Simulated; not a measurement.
# Low-temperature mobility of a two-dimensional electron gas with static screening, step by step

A worked calculation. Computed by a small Python program that keeps every step. Command: `OMP_NUM_THREADS=1 python calculate.py 3010992 3010993 out.jsonl twodeg walk`. One thread of a shared host (Intel(R) Xeon(R) Processor @ 2.30GHz), about 0.01 s of CPU time with the checks. Intermediate numbers are printed to about 7 digits and carried at full precision; extremes and crossings named in words are read from the listed rows.

One subband is filled, the gas is degenerate and scatters at the Fermi circle; one permittivity serves on both sides of the interface. All formulas are in SI units, masses times m_0. Piezoelectric and polar phonons are left out, and n_s is taken as set by a gate, independent of N_i.

Inputs (values chosen for the exercise, modelled on a ZnO heterojunction):
```
quantity,value,unit
in-plane mass m,0.289,m_0
mass across the layer m_z,0.303,m_0
permittivity eps,8.4,-
valley degeneracy g_v,1,-
sheet density n_s,7.5e+12,1/cm^2
depletion charge N_d,2.3e+10,1/cm^2
roughness height Delta,0.22,nm
correlation length Lambda,4.2,nm
remote charge density N_i,3.9e+11,1/cm^2
distance d of the charges from the interface,48,nm
density rho,5610,kg/m^3
sound velocity v_l,6420,m/s
deformation potential D_A,8.6,eV
temperature T,40,K
```

Wave function: Fang-Howard. Roughness spectrum: Gaussian.

Constants: m_0 = 9.1093837015e-31 kg; e = 1.602176634e-19 C; eps_0 = 8.8541878128e-12 F/m; hbar = 1.054571817e-34 J s; k_B = 1.380649e-23 J/K.

## Fermi circle, screening and layer thickness

k_F = sqrt(2 pi n_s/g_v); E_F = hbar^2 k_F^2/(2 m); q_TF = g_v m e^2/(2 pi eps eps_0 hbar^2); Fang-Howard parameter b = [12 m_z e^2 (N_d + 11 n_s/32)/(eps eps_0 hbar^2)]^(1/3), mean depth 3/b; effective field F = e (N_d + n_s/2)/(eps eps_0).

k_F = 0.6864684 1/nm

E_F = 62.12497 meV

q_TF = 1.300312 1/nm

b = 1.387943 1/nm

mean depth = 2.161473 nm

effective field F = 0.8127728 MV/cm

q_TF/(2 k_F) = 0.95: screening is weak for back-scattering.

## The integrands at a few angles

Form factors with u = q/b: screening G(q) = [1 + 9u/8 + 3u^2/8]/(1 + u)^3, remote charge P(q) = exp(-q d)/(1 + u)^3. Dielectric function eps(q) = 1 + q_TF G(q)/q, with q = 2 k_F sin(theta/2). Roughness: <|U|^2> = (e F)^2 S(q), S = pi Delta^2 Lambda^2 exp(-q^2 Lambda^2/4). Remote charges: <|U|^2> = N_i [e^2 P(q)/(2 eps eps_0 q)]^2. The last two columns are (m/(pi hbar^3)) <|U|^2>/eps(q)^2.

Integrands (1e9/(s rad)):
```
theta (degrees),q (1/nm),G,eps(q),roughness,remote charges
5,0.059887,0.9243513,21.07032,7.205270e+01,1.288576e+01
15,0.179204,0.7999293,6.80431,6.092375e+02,9.096489e-05
30,0.355342,0.6624346,3.42406,1.588345e+03,2.185837e-12
60,0.686468,0.4936594,1.93509,1.086234e+03,1.011084e-26
90,0.970813,0.4014318,1.53768,2.153078e+02,5.172864e-39
135,1.268428,0.3339722,1.34237,1.495106e+01,7.613205e-52
180,1.372937,0.3150533,1.29839,4.730563e+00,2.420912e-56
```

## Interface roughness

1/tau_t = (m/(pi hbar^3)) int_0^pi (1 - cos theta) <|U|^2>/eps(q)^2 dtheta; the quantum rate 1/tau_q drops the factor (1 - cos theta); 200 Gauss-Legendre points in s with theta = pi s^2, s from 0 to 1; mu = e tau_t/m.

tau_t, roughness = 1.834639 ps

tau_q, roughness = 0.6536533 ps

roughness mobility = 11165.40 cm^2/(V s)

tau_t/tau_q, roughness = 2.806747

k_F Lambda = 2.88.

## Remote charges

The formulas are those given above.

tau_t, charges = 64333.70 ps

tau_q, charges = 13.87176 ps

remote-charge mobility = 3.915273e+08 cm^2/(V s)

tau_t/tau_q, charges = 4637.745

With D = d + 3/b = 50.2 nm, k_F D = 34.43 and q_TF D = 65.23. When both are large, only small angles survive the factor exp(-2 q D) and tau_t/tau_q tends to (2 k_F D)^2, here 4740, close to the computed ratio.

## Acoustic phonons

Unscreened deformation potential in equipartition: 1/tau = m D_A^2 k_B T I/(rho v_l^2 hbar^3), I = int |psi|^4 dz = 3 b/16 for the Fang-Howard function (used for both wave-function options); mu = e tau/m. Bloch-Grueneisen temperature T_BG = 2 hbar v_l k_F/k_B.

acoustic mobility = 22975.47 cm^2/(V s)

T_BG = 67.32533 K

Caution: T is below the Bloch-Grueneisen temperature T_BG, so equipartition fails: the acoustic mobility is only a lower bound and the acoustic share of 1/mu is overstated.

## All together

At the Fermi circle the rates add, so 1/mu is the sum; sheet resistance 1/(n_s e mu); mean free path hbar k_F mu/e; the quantum time adds the rates 1/tau_q, with the isotropic acoustic rate e/(m mu).

Mobilities:
```
process,mu (cm^2/(V s)),share of 1/mu (%)
roughness,11165.40,67.29479
remote charges,3.915273e+08,0.001919083
acoustic phonons,22975.47,32.70329
```

mobility mu = 7513.733 cm^2/(V s)

sheet resistance = 110.7574 ohm

mean free path = 339.5018 nm

Dingle ratio tau_t/tau_q = 2.304830

The largest single share of 1/mu (67 %) belongs to roughness: the field presses the gas against the interface, and the rate goes as F^2. The Dingle ratio of 2.30 lies between the short-range and smooth limits.

Checks made by the program: angular integral against adaptive quadrature (relative difference below 1e-10).
